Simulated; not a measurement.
Changing the hold time t: transient enhanced diffusion after implantation: plus-n interstitials, dissolving clusters and loss to the surface. Computed by a small Python program. Command: `OMP_NUM_THREADS=1 python calculate.py 3013366 3013367 out.jsonl ted sweep`. One thread of a shared host (Intel(R) Xeon(R) Processor @ 2.30GHz), about 0.01 s of CPU time with the checks.

The implant leaves n Q interstitials in clusters at depth R_p. While clusters last they hold the free interstitials at a supersaturation S = C_I/C_I*; interstitials drain to the surface, and the part f_I of the dopant diffusion that uses interstitials speeds up in proportion to S.

Inputs (values chosen for the exercise, modelled on phosphorus in silicon): dopant prefactor D0 = 4.44 cm^2/s; dopant activation energy E = 3.67 eV; interstitial share f_I of the diffusion = 1; prefactor of D_I C_I* = 1.1e+26 1/(cm s); activation energy of D_I C_I* = 4.91 eV; prefactor S0 of the supersaturation = 0.00019; energy E_S of the supersaturation = 1.52 eV; implant dose Q = 3.4e+14 1/cm^2; interstitials kept per ion n = 1; depth of the damage R_p = 15 nm; surface recombination length L_s = 2.2 nm; starting width of the dopant profile sigma_0 = 21 nm; anneal (peak) temperature T = 725 C.

Anneal: isothermal.

Constants: k_B = 8.617333262e-05 eV/K.

Method:
- D* = D0 exp(-E/(k_B T)); D_I C_I* = P0 exp(-E_I/(k_B T)); S = 1 + S0 exp(E_S/(k_B T)); flux to the surface J = D_I C_I* (S - 1)/(R_p + L_s); D/D* = f_I S + (1 - f_I)/S, taking vacancies as depleted to 1/S. 1 nm = 1e-7 cm.
- Temperatures in kelvin are T(C) + 273.15.
- Isothermal: T is constant for the time t. Integrate dN/dt = -J while N > 0 from N = n Q, and d(Dt)/dt = D* (D/D*) while N > 0, D* afterwards; sigma^2 = sigma_0^2 + 2 (Dt).

One run for each value; columns: (1) hold time t (s); (2) budget (Dt) with the transient (cm^2); (3) final width sigma (nm); (4) width without the transient (nm); (5) share of interstitials left:
```
(1)          (2)    (3)    (4)     (5)
0.1    1.176e-15  21.01  21.00  1.0000
0.4    4.706e-15  21.02  21.00  0.9999
2      2.353e-14  21.11  21.00  0.9995
7      8.235e-14  21.39  21.00  0.9981
30     3.529e-13  22.62  21.00  0.9918
100    1.176e-12  26.01  21.00  0.9727
400    4.706e-12  37.18  21.00  0.8907
2000   2.353e-11  71.74  21.01  0.4534
7000   4.305e-11  95.14  21.04  0.0000
30000  4.308e-11  95.17  21.19  0.0000
```

Over the rows, budget (Dt) with the transient (cm^2) rises from 1.18e-15 to 4.31e-11 (exponent d ln y / d ln x 1.00 between the first rows and 4.8e-4 between the last); final width sigma (nm) rises from 21.0 to 95.2 (exponent d ln y / d ln x 5.8e-4 between the first rows and 2.3e-4 between the last); width without the transient (nm) rises from 21.00 to 21.19. At the low end the exponent of budget (Dt) with the transient is 1.00, close to 1: the rate is constant over this span.

Caution (all rows): at doses this high heavy ions amorphise the silicon, boron forms immobile clusters with interstitials, and loops may form; each changes the number of interstitials released. Caution (all rows): a constant S is a simplification: real clusters ripen, so S falls during the anneal; extrinsic diffusion, dopant clustering and the effect of the surface on the dopant profile are ignored.
